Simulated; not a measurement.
Hydrogen passivation and dissociation of interface defects with a spread of activation energies: one step, computed by a small program.

Active defects P react as P + H2 -> HP + H and HP -> P + H; released atomic hydrogen is removed. All defects start active. Activation energies are normally distributed, independently for the two reactions.

Problem. A five-point average. a = k_f0 [H2] exp(-E_f/k_B T), b = k_d0 exp(-E_d/k_B T); the active share of one kind of site is b/(a + b) + (a/(a + b)) exp(-(a + b) t). Gauss-Hermite nodes for a unit normal variable, z = 0, +/-1.355626, +/-2.856970 with weights 0.533333, 0.222076, 0.011257; E_f + s_f z is varied at the mean E_d.

Inputs (values chosen for the exercise, close to those used for dangling bonds at Si/SiO2):

| quantity | value | unit |
|---|---|---|
| mean passivation energy E_f | 1.63 | eV |
| spread s_f | 0.12 | eV |
| prefactor k_f0 | 1.3e-08 | cm^3/s |
| mean dissociation energy E_d | 2.67 | eV |
| prefactor k_d0 | 9.3e+12 | 1/s |
| dissolved hydrogen [H2] | 1.3e+17 | cm^-3 |
| anneal temperature T | 890 | K |
| anneal time t | 230 | s |

Ambient: hydrogen.

Constants: k_B = 8.617333262e-05 eV/K.

Give: Nodes; active share, five points.

Solution.

Nodes:

| z | weight | energy (eV) | rate (1/s) | active share |
|---|---|---|---|---|
| -2.856970 | 0.011257 | 1.287 | 8.692e+01 | 8.129e-05 |
| -1.355626 | 0.222076 | 1.467 | 8.297e+00 | 8.509e-04 |
| 0.000000 | 0.533333 | 1.630 | 9.948e-01 | 7.053e-03 |
| 1.355626 | 0.222076 | 1.793 | 1.193e-01 | 5.592e-02 |
| 2.856970 | 0.011257 | 1.973 | 1.139e-02 | 3.918e-01 |

active share, five points = 0.02078

Caution: the spread exceeds 1.3 k_B T, so the integrand is step-like and five points are a rough average.

The run behind this took 0.01 s of wall time on one thread of Intel Xeon at 2.3 GHz. The host was shared with other jobs, which can slow a run.
